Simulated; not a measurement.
Worked calculation: speciation in dilute and buffered hydrofluoric acid, oxide etch rate and bath loading. Computed by a small Python program that keeps every step. Command: `OMP_NUM_THREADS=1 python calculate.py 3121467 3121468 out.jsonl hfetch walk`. One thread of a shared host (Intel(R) Xeon(R) Processor @ 2.30GHz), about 0.01 s of CPU time with the checks. Intermediate numbers are printed to about 7 digits and carried at full precision; extremes and crossings named in words are read from the listed rows.

Concentrations stand for activities, NH4+ and Cl- are spectators, and water ionisation is neglected. H, F and HF2 denote the ions H+, F- and HF2-. The base temperature is 298 K.

Inputs (values chosen for the exercise, of the order of those for thermal oxide at room temperature):

| quantity | value | unit |
|---|---|---|
| HF added | 0.032 | mol/L |
| NH4F added | 0 | mol/L |
| HCl added | 0.58 | mol/L |
| K1 = [H][F]/[HF] | 0.000674 | mol/L |
| K2 = [HF2]/([HF][F]) | 4.07 | L/mol |
| K3 = [H2F2]/[HF]^2 | 0 | L/mol |
| rate constant of neutral HF k_a | 14 | nm L/(min mol) |
| rate constant of HF2 k_b | 66 | nm L/(min mol) |
| activation energy | 0.34 | eV |
| temperature error | 2.5 | K |
| oxide removed per wafer | 5.8 | nm |
| wafer diameter | 15 | cm |
| bath volume | 5 | L |
| wafers processed | 50 | - |

Constants: k_B = 8.617333262e-05 eV/K.

## One trial

Fluoride balance: [HF] + [F] + 2 [HF2] + 2 [H2F2] = HF added + NH4F added. Acid balance: [H] + [HF] + [HF2] + 2 [H2F2] = HF added + HCl added. For a trial [H], [HF] = [H][F]/K1, and the fluoride balance is a quadratic in [F]. Take pH = 3. The residual is the left side of the acid balance less the right.

[F] = 0.01216456 mol/L

[HF] = 0.01804831 mol/L

[HF2] = 8.935672e-04 mol/L

[H2F2] = 0 mol/L

residual = -0.5920581 mol/L

The residual is negative, so the pH lies below 3.

## Bisection in pH

Ten halvings of the interval from -1 to 7; a positive residual moves the lower end up.

Steps:

| step | low | high | trial pH | residual (mol/L) |
|---|---|---|---|---|
| 1 | -1.000000 | 7.00 | 3.000000 | -0.5920581 |
| 2 | -1.000000 | 3.00 | 1.000000 | -0.4802415 |
| 3 | -1.000000 | 1.00 | 0.000000 | 0.4199756 |
| 4 | 0.000000 | 1.00 | 0.500000 | -0.2638491 |
| 5 | 0.000000 | 0.50 | 0.250000 | -0.0177020 |
| 6 | 0.000000 | 0.25 | 0.125000 | 0.1698617 |
| 7 | 0.125000 | 0.25 | 0.187500 | 0.0693441 |
| 8 | 0.187500 | 0.25 | 0.218750 | 0.0242561 |
| 9 | 0.218750 | 0.25 | 0.234375 | 0.0028998 |
| 10 | 0.234375 | 0.25 | 0.242188 | -0.0074937 |

## Equilibrium

The root is refined to 1e-13 in pH = -log10 [H].

pH = 0.2365406

[F] = 3.712915e-05 mol/L

[HF] = 0.03195321 mol/L

[HF2] = 4.828631e-06 mol/L

[H2F2] = 0 mol/L

The largest share of the fluorine, 100 %, is in HF. Caution: at ionic strengths above about 0.5 mol/L activities differ much from concentrations, so pH and rates are only indicative.

## Etch rate

Rate = k_a ([HF] + 2 [H2F2]) + k_b [HF2], an empirical two-term form. Time = oxide/rate; a temperature error changes the rate by exp((E_a/k_B)(1/298 - 1/(298 + error))) - 1.

etch rate = 0.4476637 nm/min

share of HF2 in the rate = 0.07118952 %

etch time = 777.3693 s

rate change from the temperature error = 11.64457 %

## Trading HF for NH4F at fixed fluoride

Total fluoride is held at HF + NH4F added, without HCl; x is the share added as HF.

Against x:

| x | pH | [F] (mol/L) | [HF] (mol/L) | [HF2] (mol/L) | rate (nm/min) |
|---|---|---|---|---|---|
| 0.05 | 4.507044 | 0.03025908 | 0.00139686 | 1.720292e-04 | 0.0309099 |
| 0.15 | 3.973697 | 0.02684394 | 0.00423145 | 4.623063e-04 | 0.0897525 |
| 0.30 | 3.578691 | 0.02189977 | 0.00857213 | 7.640514e-04 | 0.1704372 |
| 0.40 | 3.383011 | 0.01873639 | 0.01150841 | 8.775983e-04 | 0.2190393 |
| 0.50 | 3.207120 | 0.01569716 | 0.01445576 | 9.235414e-04 | 0.2633344 |
| 0.60 | 3.038803 | 0.01280852 | 0.01737947 | 9.060037e-04 | 0.3031088 |
| 0.75 | 2.784848 | 0.00886273 | 0.02158040 | 7.784334e-04 | 0.3535022 |
| 0.90 | 2.520797 | 0.00563617 | 0.02520735 | 5.782373e-04 | 0.3910666 |
| 1.00 | 2.346867 | 0.00405291 | 0.02705455 | 4.462737e-04 | 0.4082177 |

[HF2] is largest at x = 0.5 and the rate at x = 1 among these rows; HF2 needs both HF and F.

## Bath loading

Loading: SiO2 + 6 HF -> 2 H + SiF6(2-) + 2 H2O. With y mol/L of oxide dissolved, 6 y of fluoride is bound and 4 y of acid is used up: the balances use fluoride - 6 y and acid - 4 y. y = wafers x area x thickness x 0.03745 mol/cm^3/volume, one face of each wafer.

oxide dissolved y = 0.03838418 mmol/L

pH after loading = 0.2364834

rate after loading = 0.4444406 nm/min

change of the rate = -0.7199864 %

Checks made by the program: charge balance [H] + [NH4] = [F] + [HF2] + [Cl] (relative difference below 1e-10).
